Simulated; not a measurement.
Hueckel theory of the pi electrons with the omega technique, for the molecule C1=Cc2cnccc21 (SMILES; centres numbered as the heavy atoms are written), step by step. Computed by a small Python program that keeps every step. Settings: charge = 0, omega = 0.6, damping = 0.7. Command: `OMP_NUM_THREADS=1 python calculate.py 30415 30416 out.jsonl` (the two numbers bound the seeds that draw the settings). One thread of a shared host (Intel(R) Xeon(R) Processor @ 2.60GHz), about 0.01 s of CPU time with the checks.

## The Hueckel matrix

Centres:
```
centre  z_r, pi electrons of the neutral centre         h
1C                                            1  0.000000
2C                                            1  0.000000
3C                                            1  0.000000
4C                                            1  0.000000
5N                                            1  0.500000
6C                                            1  0.000000
7C                                            1  0.000000
8C                                            1  0.000000
```

Bonds:
```
i  j         k
1  2         1
2  3         1
3  4         1
4  5         1
5  6  1.000000
6  7         1
7  8         1
8  1         1
8  3         1
```

H_rr = alpha + h_r beta, H_rs = k_rs beta for bonded centres.

Hueckel matrix in units of beta (H = alpha + beta A):
```
          1C        2C        3C        4C        5N        6C        7C        8C
1C  0.000000  1.000000  0.000000  0.000000  0.000000  0.000000  0.000000  1.000000
2C  1.000000  0.000000  1.000000  0.000000  0.000000  0.000000  0.000000  0.000000
3C  0.000000  1.000000  0.000000  1.000000  0.000000  0.000000  0.000000  1.000000
4C  0.000000  0.000000  1.000000  0.000000  1.000000  0.000000  0.000000  0.000000
5N  0.000000  0.000000  0.000000  1.000000  0.500000  1.000000  0.000000  0.000000
6C  0.000000  0.000000  0.000000  0.000000  1.000000  0.000000  1.000000  0.000000
7C  0.000000  0.000000  0.000000  0.000000  0.000000  1.000000  0.000000  1.000000
8C  1.000000  0.000000  1.000000  0.000000  0.000000  0.000000  1.000000  0.000000
```

## Orbitals, round 1

pi electrons, sum of z_r less the charge = 8

Diagonalise; E = alpha + x beta with beta < 0, so the largest x are filled first; degenerate levels share their electrons. P = sum n_i c_ri c_si; each orbital has its largest coefficient positive (the first on a tie).

x values: 2.389410  1.650005  1.121701  0.307727  -0.219650  -1.053606  -1.358776  -2.336811

occupations: 2.000000  2.000000  2.000000  2.000000  0.000000  0.000000  0.000000  0.000000

coefficients:
```
         MO1        MO2        MO3        MO4        MO5        MO6        MO7        MO8
1C  0.332153  -0.347143   0.092086   0.528375  -0.430875   0.249584   0.310552  -0.370296
2C  0.334568  -0.323700  -0.212417   0.457930   0.507638   0.082160  -0.357756   0.368818
3C  0.467267  -0.186963  -0.330354  -0.387457   0.319372  -0.336149   0.175557  -0.491563
4C  0.322844   0.264297  -0.473852  -0.281826  -0.164792   0.617132   0.183428   0.283379
5N  0.304139   0.623055  -0.201166   0.300732  -0.283176  -0.314065  -0.424795  -0.170641
6C  0.251799   0.452220   0.348786   0.224004   0.368579  -0.129198   0.606170   0.200698
7C  0.297513   0.123110   0.592400  -0.231800   0.202217   0.450189  -0.398855  -0.298351
8C  0.459081  -0.249088   0.315710  -0.295335  -0.412996  -0.345124  -0.064215   0.496493
```

charge and bond-order matrix P:
```
           1C         2C         3C         4C         5N         6C         7C         8C
1C   1.036987   0.891791  -0.030073  -0.354121   0.050211   0.154254  -0.023685   0.223958
2C   0.891791   0.943076   0.219194  -0.011885   0.161034  -0.067299  -0.344592   0.063838
3C  -0.030073   0.219194   1.025102   0.734349  -0.048879  -0.337812   0.020223   0.542435
4C  -0.354121  -0.011885   0.734349   0.956085   0.546860  -0.055182  -0.173589   0.032023
5N   0.050211   0.161034  -0.048879   0.546860   1.223212   0.711082  -0.043382  -0.335796
6C   0.154254  -0.067299  -0.337812  -0.055182   0.711082   0.879471   0.570567   0.093826
7C  -0.023685  -0.344592   0.020223  -0.173589  -0.043382   0.570567   1.016678   0.722805
8C   0.223958   0.063838   0.542435   0.032023  -0.335796   0.093826   0.722805   0.919391
```

## Omega technique, round 1

h_r = h_r(0) + omega q_r, omega = 0.6, with q_r = z_r - P_rr; 0.7 of the old diagonal is kept.

matrix after round 1:
```
           1C        2C         3C        4C        5N        6C         7C        8C
1C  -0.006658  1.000000   0.000000  0.000000  0.000000  0.000000   0.000000  1.000000
2C   1.000000  0.010246   1.000000  0.000000  0.000000  0.000000   0.000000  0.000000
3C   0.000000  1.000000  -0.004518  1.000000  0.000000  0.000000   0.000000  1.000000
4C   0.000000  0.000000   1.000000  0.007905  1.000000  0.000000   0.000000  0.000000
5N   0.000000  0.000000   0.000000  1.000000  0.459822  1.000000   0.000000  0.000000
6C   0.000000  0.000000   0.000000  0.000000  1.000000  0.021695   1.000000  0.000000
7C   0.000000  0.000000   0.000000  0.000000  0.000000  1.000000  -0.003002  1.000000
8C   1.000000  0.000000   1.000000  0.000000  0.000000  0.000000   1.000000  0.014510
```

## Orbitals, round 2

As before.

x values: 2.390227  1.640629  1.124739  0.306788  -0.216736  -1.053888  -1.357946  -2.333813

occupations: 2.000000  2.000000  2.000000  2.000000  0.000000  0.000000  0.000000  0.000000

coefficients:
```
         MO1        MO2        MO3        MO4        MO5        MO6        MO7        MO8
1C  0.333568  -0.344888   0.096547   0.518465  -0.442055   0.243694   0.315290  -0.370742
2C  0.336692  -0.324796  -0.209145   0.468701   0.497648   0.088510  -0.355836   0.368263
3C  0.467752  -0.184653  -0.329638  -0.379476   0.329098  -0.337881   0.171562  -0.492489
4C  0.320622   0.264347  -0.481480  -0.280644  -0.162707   0.609766   0.193851   0.284378
5N  0.296074   0.616259  -0.208095   0.295596  -0.292547  -0.309565  -0.436334  -0.173444
6C  0.250920   0.463337   0.343114   0.235408   0.360632  -0.141176   0.599302   0.200162
7C  0.298238   0.133852   0.586564  -0.228482   0.206561   0.461411  -0.390488  -0.298039
8C  0.462832  -0.243334   0.318379  -0.306190  -0.404781  -0.343714  -0.070212   0.494511
```

charge and bond-order matrix P:
```
           1C         2C         3C         4C         5N         6C         7C         8C
1C   1.016686   0.894281  -0.017718  -0.352421   0.038771   0.158155  -0.017020   0.220597
2C   0.894281   0.964552   0.217089  -0.017494   0.163191  -0.054863  -0.345654   0.049533
3C  -0.017718   0.217089   1.011104   0.732742  -0.037761  -0.341247   0.016270   0.545330
4C  -0.352421  -0.017494   0.732742   0.966524   0.550141  -0.056672  -0.174582   0.033415
5N   0.038771   0.163191  -0.037761   0.550141   1.196231   0.716024  -0.037623  -0.339371
6C   0.158155  -0.054863  -0.341247  -0.056672   0.716024   0.901572   0.568648   0.081098
7C  -0.017020  -0.345654   0.016270  -0.174582  -0.037623   0.568648   1.006248   0.724344
8C   0.220597   0.049533   0.545330   0.033415  -0.339371   0.081098   0.724344   0.937084
```

## Omega technique, round 2

As before.

matrix after round 2:
```
           1C        2C         3C        4C        5N        6C         7C        8C
1C  -0.007664  1.000000   0.000000  0.000000  0.000000  0.000000   0.000000  1.000000
2C   1.000000  0.013553   1.000000  0.000000  0.000000  0.000000   0.000000  0.000000
3C   0.000000  1.000000  -0.005161  1.000000  0.000000  0.000000   0.000000  1.000000
4C   0.000000  0.000000   1.000000  0.011559  1.000000  0.000000   0.000000  0.000000
5N   0.000000  0.000000   0.000000  1.000000  0.436554  1.000000   0.000000  0.000000
6C   0.000000  0.000000   0.000000  0.000000  1.000000  0.032904   1.000000  0.000000
7C   0.000000  0.000000   0.000000  0.000000  0.000000  1.000000  -0.003226  1.000000
8C   1.000000  0.000000   1.000000  0.000000  0.000000  0.000000   1.000000  0.021482
```

## Convergence

Each round sets h_r = h_r(0) + omega (z_r - P_rr), keeping the share named as damping of the old diagonal; repeat until output and input diagonals agree to 1e-6.

Rounds:
```
round    sum n x  largest |h(out) - h(in)|
1      10.937688                  1.34e-01
2      10.924766                  7.76e-02
3      10.918683                  4.55e-02
4      10.915526                  2.70e-02
5      10.913794                  1.62e-02
6      10.912811                  9.82e-03
7      10.912241                  5.98e-03
8      10.911905                  3.66e-03
9      10.911704                  2.26e-03
10     10.911584                  1.39e-03
11     10.911512                  8.64e-04
12     10.911467                  5.37e-04
13     10.911440                  3.35e-04
14     10.911424                  2.10e-04
15     10.911414                  1.31e-04
16     10.911407                  8.27e-05
17     10.911404                  5.21e-05
18     10.911401                  3.29e-05
19     10.911400                  2.08e-05
20     10.911399                  1.32e-05
21     10.911398                  8.37e-06
22     10.911398                  5.32e-06
23     10.911398                  3.39e-06
24     10.911397                  2.16e-06
25     10.911397                  1.38e-06
26     10.911397                  8.84e-07
```

Converged in 26 rounds.

## Energy, charges, bond orders

final x values: 2.392346  1.626435  1.129631  0.307286  -0.214426  -1.053101  -1.359478  -2.328694

occupations: 2.000000  2.000000  2.000000  2.000000  0.000000  0.000000  0.000000  0.000000

final P:
```
           1C         2C         3C         4C         5N         6C         7C         8C
1C   1.006996   0.895685  -0.009576  -0.350709   0.029195   0.160967  -0.013685   0.218314
2C   0.895685   0.976003   0.215790  -0.018297   0.164551  -0.043341  -0.346219   0.038072
3C  -0.009576   0.215790   1.001990   0.731031  -0.027006  -0.343949   0.013302   0.547472
4C  -0.350709  -0.018297   0.731031   0.974355   0.554060  -0.052868  -0.175678   0.031047
5N   0.029195   0.164551  -0.027006   0.554060   1.162859   0.720782  -0.032469  -0.342425
6C   0.160967  -0.043341  -0.343949  -0.052868   0.720782   0.925511   0.567087   0.066721
7C  -0.013685  -0.346219   0.013302  -0.175678  -0.032469   0.567087   0.999520   0.725440
8C   0.218314   0.038072   0.547472   0.031047  -0.342425   0.066721   0.725440   0.952766
```

E = sum n x; q_r = z_r - P_rr; bond order p = P_rs; free valence = sqrt(3) - sum of p over the bonds of the atom.

pi energy = 8 alpha + this times beta = 10.911397

pi charges: 1C -0.006996, 2C 0.023997, 3C -0.001990, 4C 0.025645, 5N -0.162859, 6C 0.074489, 7C 0.000480, 8C 0.047234

Bond orders and lengths from R = 1.517 - 0.180 p (angstrom, C-C alone):
```
bond         p         R
1-2   0.895685  1.355777
2-3   0.215790  1.478158
3-4   0.731031  1.385414
4-5   0.554060         -
5-6   0.720782         -
6-7   0.567087  1.414924
7-8   0.725440  1.386421
8-1   0.218314  1.477703
8-3   0.547472  1.418455
```

free valence of the carbons: 1C 0.618052, 2C 0.620576, 3C 0.237758, 4C 0.446959, 6C 0.444181, 7C 0.439524, 8C 0.240825

gap between the highest filled and the next level = 0.521713 |beta|
